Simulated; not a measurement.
Gas equilibrium in the Si-H-Cl system over solid silicon: deposition, etching and selectivity: one step, computed by a small program. Command: `OMP_NUM_THREADS=1 python calculate.py 3025861 3025862 out.jsonl sicl walk`. One thread of a shared host (Intel(R) Xeon(R) Processor @ 2.30GHz), about 0.1 s of CPU time with the checks.

Ideal gas over pure silicon; species H2, HCl, SiCl4, SiHCl3, SiH2Cl2, SiCl2; Cl2 and SiH4 are negligible. Pressures in bar.

Task: Deposition or etching. (Si/Cl) in equilibrium = sum of silicon species/(sum c p). Yield = 1 - (Si/Cl)eq/(Si/Cl)feed: positive for deposition, negative for etching. The feed is at the boundary when y_s/(Cl per H2) equals the equilibrium ratio.

Inputs (values chosen for the exercise, modelled on the Si-H-Cl system): temperature T = 1350 K.

Silicon source: SiHCl3.

partial pressures (bar): H2 0.02973709, HCl 2.546663e-04, SiCl4 3.642805e-09, SiHCl3 6.857199e-08, SiH2Cl2 6.990085e-08, SiCl2 8.105941e-06

Si/Cl in the feed = 0.2857143

Give: Si/Cl in equilibrium; equilibrium yield; share of chlorine as HCl.

Result:

Si/Cl in equilibrium = 0.030409

equilibrium yield = 0.89357

share of chlorine as HCl = 0.93890

Up to 89 % of the silicon fed can deposit.
